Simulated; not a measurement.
# MOS capacitor with interface traps: C-V stretch-out, conductance peak and subthreshold swing, step by step

A worked calculation. Computed by a small Python program that keeps every step. Command: `OMP_NUM_THREADS=1 python calculate.py 3019409 3019410 out.jsonl mostraps walk`. One thread of a shared host (Intel(R) Xeon(R) Processor @ 2.30GHz), about 0.01 s of CPU time with the checks. Intermediate numbers are printed to about 7 digits and carried at full precision; extremes and crossings named in words are read from the listed rows.

Energies at the interface are counted from the valence band. psi > 0 means bending towards depletion, so the surface potential is +psi. Boltzmann statistics, full ionisation, no quantum confinement. Traps are neutral when filled up to E_n, with a sharp (zero-temperature) occupation.

Inputs (values chosen for the exercise, modelled on InP, with an insulator like Al2O3): gap E_g = 1.33 eV; electron mass m_e = 0.0781 m_0; valleys M_c = 1; hole mass m_h = 0.605 m_0; dielectric constant eps_s = 12; doping N = 3.6e+16 cm^-3; insulator constant eps_ox = 8.68; insulator thickness t_ox = 12 nm; work-function difference phi_ms = -0.086 V; fixed charge N_f = 2.3e+11 cm^-2; trap density D_0 = 1.7e+12 cm^-2 eV^-1; neutrality level E_n = 0.757 eV; capture cross-section sigma = 2e-15 cm^2; band bending towards depletion psi = 0.27 V; temperature T = 300 K; peak density D_1 = 3.2e+13 cm^-2 eV^-1; peak width w = 0.12 eV; peak position E_p = 0.926 eV.

Substrate: p-type. Trap spectrum: flat plus a Gaussian peak.

Constants: m_0 = 9.1093837015e-31 kg; k_B = 1.380649e-23 J/K; h = 6.62607015e-34 J s; k_B = 8.617333262e-05 eV/K; eps_0 = 8.8541878128e-12 F/m; e = 1.602176634e-19 C.

## Substrate and insulator

N_c = 2 M_c (2 pi m_e k_B T/h^2)^(3/2) and N_v = 2 (2 pi m_h k_B T/h^2)^(3/2), masses in units of m_0. n_i = sqrt(N_c N_v) exp(-E_g/2 k_B T); E_F = k_B T ln(N_v/N); phi_B = (k_B T/e) ln(N/n_i); L_D = sqrt(eps_s eps_0 k_B T/(e^2 N)); C_ox = eps_ox eps_0/t_ox.

k_B T = 0.02585200 eV

n_i = 1.713438e+07 cm^-3

bulk E_F = 0.1497627 eV

phi_B = 0.5549312 V

Debye length L_D = 21.82256 nm

C_ox = 0.6404529 microF/cm^2

effective density of states of the majority band = 1.180878e+19 cm^-3

## Charges at the given band bending

With u = psi/k_B T and r = (n_i/N)^2: F = sqrt(exp(-u) + u - 1 + r (exp(u) - u - 1)); Q_s = -sign(u) sqrt(2) eps_s eps_0 (k_B T/e) F/L_D; C_s = (eps_s eps_0/(sqrt(2) L_D)) |1 - exp(-u) + r (exp(u) - 1)|/F; at high frequency, below strong inversion, the terms in r are dropped. D(E) = D_0 + D_1 exp(-(E - E_p)^2/2 w^2). E_F at the interface is E_s = E_F + psi; Q_it = -e int from E_n to E_s of D(E) dE; C_it = e D(E_s) (per volt); V_G = phi_ms + psi - (Q_s + Q_it + e N_f)/C_ox.

E_s = 0.4197627 eV

Q_s = -0.05470332 microC/cm^2

C_s = 0.1120254 microF/cm^2

C_s at high frequency = 0.1120254 microF/cm^2

D(E_s) = 1.704371e+12 cm^-2 eV^-1

Q_it = 0.2144617 microC/cm^2

C_it = 0.2730704 microF/cm^2

gate voltage V_G = -0.1229834 V

The traps hold positive charge because E_s lies below E_n. Caution: traps deeper than about 24 k_B T and minority carriers reach equilibrium slowly or not at all, so the charges here are limits for very slow sweeps.

## Capacitances, high-low extraction and swing

C_LF = [1/C_ox + 1/(C_s + C_it)]^-1; C_HF = [1/C_ox + 1/C_s(HF)]^-1; high-low estimate D = [(1/C_LF - 1/C_ox)^-1 - (1/C_HF - 1/C_ox)^-1]/e; stretch-out |dV_G/d psi| = 1 + (C_s + C_it)/C_ox; swing factor at this bending (the subthreshold swing when psi lies between phi_B and 2 phi_B) S = ln(10) (k_B T/e)(1 + (C_s(HF) + C_it)/C_ox).

C_LF = 0.2404915 microF/cm^2

C_HF = 0.09534760 microF/cm^2

high-low estimate of D = 1.704371e+12 cm^-2 eV^-1

stretch-out = 1.601287

swing factor S = 95.31887 mV/decade

The traps add 25.38 mV/decade to the swing, whose thermal limit is 59.5; psi is below phi_B, so S is not yet the subthreshold swing of a transistor.

## Conductance peak

v = sqrt(3 k_B T/m) with the majority mass; surface density n_s = N exp(-psi/k_B T); tau = 1/(sigma v n_s); for a continuum of levels G_p/omega = C_it ln(1 + omega^2 tau^2)/(2 omega tau), which peaks at omega tau = 1.98, the frequency 1.98/(2 pi tau); potential fluctuations are left out.

v = 1.501553e+07 cm/s

n_s = 1.048340e+12 cm^-3

trap time constant = 3.176341e-05 s

peak frequency = 9921.062 Hz

peak of G_p/omega = 0.1098756 microF/cm^2

The peak lies inside the usual window of 100 Hz to 1 MHz.

## The C-V curve with and without traps

C/C_ox = 1/(1 + C_ox/(C_s + C_it)) at low frequency; without traps C_it = Q_it = 0; the high-frequency column uses C_s(HF) alone.

Along the curve:
```
psi (V)  E_s (eV)    V_G (V)  V_G, no traps (V)  C_LF/C_ox  C_LF/C_ox, no traps  C_HF/C_ox  D (cm^-2 eV^-1)
-0.0646  0.085163  -0.767160          -0.289973  0.7113383            0.6709428  0.6709428     1.700000e+12
0.0129   0.162663  -0.565811          -0.121583  0.5177253            0.3932885  0.3932885     1.700000e+12
0.1660   0.315763  -0.291932           0.087185  0.3960480            0.1872986  0.1872986     1.700078e+12
0.3240   0.473763  -0.036876           0.274850  0.3711336            0.1366579  0.1366579     1.726368e+12
0.4810   0.630763   0.225641           0.454083  0.4849339            0.1135639  0.1135639     3.251421e+12
0.6380   0.787763   0.751508           0.629709  0.8232807            0.0994797  0.0994797     1.818103e+13
0.7950   0.944763   2.045002           0.803064  0.8939756            0.0897110  0.0897106     3.331123e+13
0.9530   1.102763   3.169970           0.975914  0.7630612            0.0825414  0.0823688     1.251396e+13
1.1100   1.259763   3.572354           1.148595  0.4308782            0.1412629  0.0766466     2.368824e+12
```

The same range of bending takes 4.340 V with traps and 1.439 V without: a stretch-out of 201.7 %. The minimum of C_LF/C_ox among these rows rises from 0.083 to 0.371. Fixed charge shifts both curves rigidly by -0.058 V, while the shift from trap charge changes sign where E_s passes E_n. Caution: with a gap of more than 50 k_B T deep traps and minority carriers reach equilibrium slowly or not at all, so this curve is a limit for very slow sweeps.

Checks made by the program: C_s against a finite difference of Q_s (relative difference 2e-10); C_it against a finite difference of Q_it (relative difference below 1e-10).
